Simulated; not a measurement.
# From duration tau back to anneal (peak) temperature T

Model: transient enhanced diffusion after implantation: plus-n interstitials, dissolving clusters and loss to the surface. Computed by a small Python program. Command: `OMP_NUM_THREADS=1 python calculate.py 3021153 3021154 out.jsonl ted inv`. One thread of a shared host (Intel(R) Xeon(R) Processor @ 2.30GHz), about 0.01 s of CPU time with the checks.

The implant leaves n Q interstitials in clusters at depth R_p. While clusters last they hold the free interstitials at a supersaturation S = C_I/C_I*; interstitials drain to the surface, and the part f_I of the dopant diffusion that uses interstitials speeds up in proportion to S.

Inputs (values chosen for the exercise, modelled on indium in silicon):
```
quantity                                   value      unit
dopant prefactor D0                        0.713    cm^2/s
dopant activation energy E                   3.6        eV
interstitial share f_I of the diffusion      0.8         -
prefactor of D_I C_I*                    1.7e+26  1/(cm s)
activation energy of D_I C_I*                4.9        eV
prefactor S0 of the supersaturation      0.00015         -
energy E_S of the supersaturation           1.66        eV
implant dose Q                           2.2e+13    1/cm^2
interstitials kept per ion n                   1         -
depth of the damage R_p                       17        nm
surface recombination length L_s             1.4        nm
```

Anneal: isothermal.

Constants: k_B = 8.617333262e-05 eV/K.

Method:
- D* = D0 exp(-E/(k_B T)); D_I C_I* = P0 exp(-E_I/(k_B T)); S = 1 + S0 exp(E_S/(k_B T)); flux to the surface J = D_I C_I* (S - 1)/(R_p + L_s); D/D* = f_I S + (1 - f_I)/S, taking vacancies as depleted to 1/S. 1 nm = 1e-7 cm.
- Temperatures in kelvin are T(C) + 273.15.
- The clusters last tau = n Q/J. If they dissolve fully at this T, the extra budget is (D/D* - 1) D* tau.

Problem. A run gave the result below. Find the anneal (peak) temperature T, known to lie between 690 and 1100 C.

duration tau = 0.4550662 s

Solution.

Each step takes the trial c = (a f_b - b f_a)/(f_b - f_a), f being the result less the target and a, b, c the logarithms of the listed values; c replaces end b, the old b replaces a if the sign of f changed, and otherwise f_a is halved.

Scan of the range:
```
anneal (peak) temperature T (C)  duration tau (s)
690                                   1.42667e+02
746                                   1.67016e+01
806                                   2.14755e+00
871                                   2.96706e-01
942                                   4.34961e-02
1020                                  6.72843e-03
1100                                  1.23666e-03
```

False position (Illinois rule, in the logarithm of the input) inside the bracket:
```
step    end a    end b    trial  duration tau (s)
1     806.000  871.000  865.239          0.350387
2     806.000  865.239  858.510          0.426419
3     806.000  858.510  855.081          0.471728
4     858.510  855.081  856.341          0.454521
5     855.081  856.341  856.301          0.455056
6     855.081  856.301  856.299          0.455076
7     856.301  856.299  856.300          0.455066
```

Duration tau falls at every point of a 13-point scan of the range (every second point is shown), so one value fits; it is bracketed by 806 and 871. Answer: anneal (peak) temperature T = 856.3 C.
